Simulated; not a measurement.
Charge neutrality of a doped semiconductor with incomplete ionisation. Inputs raised by 2 %, one at a time. Computed by a small Python program. Command: `OMP_NUM_THREADS=1 python calculate.py 3010479 3010480 out.jsonl dopant sens`. One thread of a shared host (Intel(R) Xeon(R) Processor @ 2.30GHz), about 0.04 s of CPU time with the checks.

Energies are counted from the top of the valence band; E_D is measured down from the conduction band and E_A up from the valence band.

Inputs (values chosen for the exercise, modelled on InP): gap at 0 K E_g0 = 1.4 eV; Varshni alpha = 0.00035 eV/K; Varshni beta = 167 K; electron mass m_e = 0.0781 m_0; valleys M_c = 1; hole mass m_h = 0.614 m_0; donor density N_D = 4.1e+13 cm^-3; acceptor density N_A = 1.3e+13 cm^-3; donor depth E_D = 0.00711 eV; acceptor depth E_A = 0.0412 eV; donor degeneracy g_D = 2; acceptor degeneracy g_A = 4; temperature T = 250 K; iteration cap = 60.

Doping: n-type, compensated. Statistics of the bands: Boltzmann. Solver: bisection. Start of Newton steps: intrinsic level E_i.

Constants: m_0 = 9.1093837015e-31 kg; k_B = 1.380649e-23 J/K; h = 6.62607015e-34 J s; k_B = 8.617333262e-05 eV/K.

Method:
- E_g = E_g0 - alpha T^2/(T + beta).
- N_c = 2 M_c (2 pi m_e k_B T/h^2)^(3/2) and N_v = 2 (2 pi m_h k_B T/h^2)^(3/2), masses in units of m_0.
- n_i = sqrt(N_c N_v) exp(-E_g/(2 k_B T)); E_i = E_g/2 + (k_B T/2) ln(N_v/N_c).
- n = N_c exp((E_F - E_g)/k_B T), p = N_v exp(-E_F/k_B T).
- N_D+ = N_D/(1 + g_D exp((E_F - E_g + E_D)/k_B T)).
- N_A- = N_A/(1 + g_A exp((E_A - E_F)/k_B T)).
- Neutrality: p + N_D+ = n + N_A-; the log ratio is ln[(p + N_D+)/(n + N_A-)].
- Bisection of the log ratio between E = -0.3 and E_g + 0.3 eV; stop when |log ratio| < 1e-9.

Runs; columns: (1) input moved; (2) from; (3) to; (4) majority density n (cm^-3); (5) distance of E_F from the majority band edge (eV); (6) minority density p (cm^-3); (7) intrinsic density n_i (cm^-3):
```
(1)                            (2)        (3)         (4)      (5)         (6)         (7)
base run                         -          -  2.7992e+13  0.20699  9.3441e-05  5.1143e+04
donor density N_D (cm^-3)  4.1e+13  4.182e+13  2.8812e+13  0.20637  9.0783e-05  5.1143e+04
donor depth E_D (eV)       0.00711  0.0072522  2.7992e+13  0.20699  9.3442e-05  5.1143e+04
acceptor depth E_A (eV)     0.0412   0.042024  2.7992e+13  0.20699  9.3441e-05  5.1143e+04
electron mass m_e (m_0)     0.0781   0.079662  2.7993e+13  0.20763  9.6258e-05  5.1909e+04
hole mass m_h (m_0)          0.614    0.62628  2.7992e+13  0.20699  9.6259e-05  5.1909e+04
temperature T (K)              250        255  2.7993e+13  0.21178  3.6149e-04  1.0059e+05
gap at 0 K E_g0 (eV)           1.4      1.428  2.7992e+13  0.20699  2.5473e-05  2.6703e+04
```

Exponents ln(y'/y) / ln(x'/x):
```
input               majority density n  distance of E_F from the majority band edge  minority density p  intrinsic density n_i
donor density N_D                1.457                                       -0.152              -1.457                  0.000
donor depth E_D                  0.000                                        0.000               0.000                  0.000
acceptor depth E_A               0.000                                        0.000               0.000                  0.000
electron mass m_e                0.000                                        0.156               1.500                  0.750
hole mass m_h                    0.000                                        0.000               1.500                  0.750
temperature T                    0.000                                        1.156              68.319                 34.160
gap at 0 K E_g0                  0.000                                        0.000             -65.633                -32.817
```

To which inputs is each result most sensitive?

Among the inputs moved here: majority density n answers most in size to donor density N_D (exponent +1.457); its exponent is below 0.0005 for donor depth E_D, acceptor depth E_A, electron mass m_e, hole mass m_h, temperature T, gap at 0 K E_g0. Distance of E_F from the majority band edge answers most in size to temperature T (exponent +1.156), next to electron mass m_e (+0.156); its exponent is below 0.0005 for donor depth E_D, acceptor depth E_A, hole mass m_h, gap at 0 K E_g0. Minority density p answers most in size to temperature T (exponent +68.319), next to gap at 0 K E_g0 (-65.633); its exponent is below 0.0005 for donor depth E_D, acceptor depth E_A. intrinsic density n_i answers most in size to temperature T (exponent +34.160), next to gap at 0 K E_g0 (-32.817); its exponent is below 0.0005 for donor density N_D, donor depth E_D, acceptor depth E_A. Its exponent +0.750 in electron mass m_e: n_i goes as (m_e m_h)^(3/4). Its exponent +0.750 in hole mass m_h: n_i goes as (m_e m_h)^(3/4).
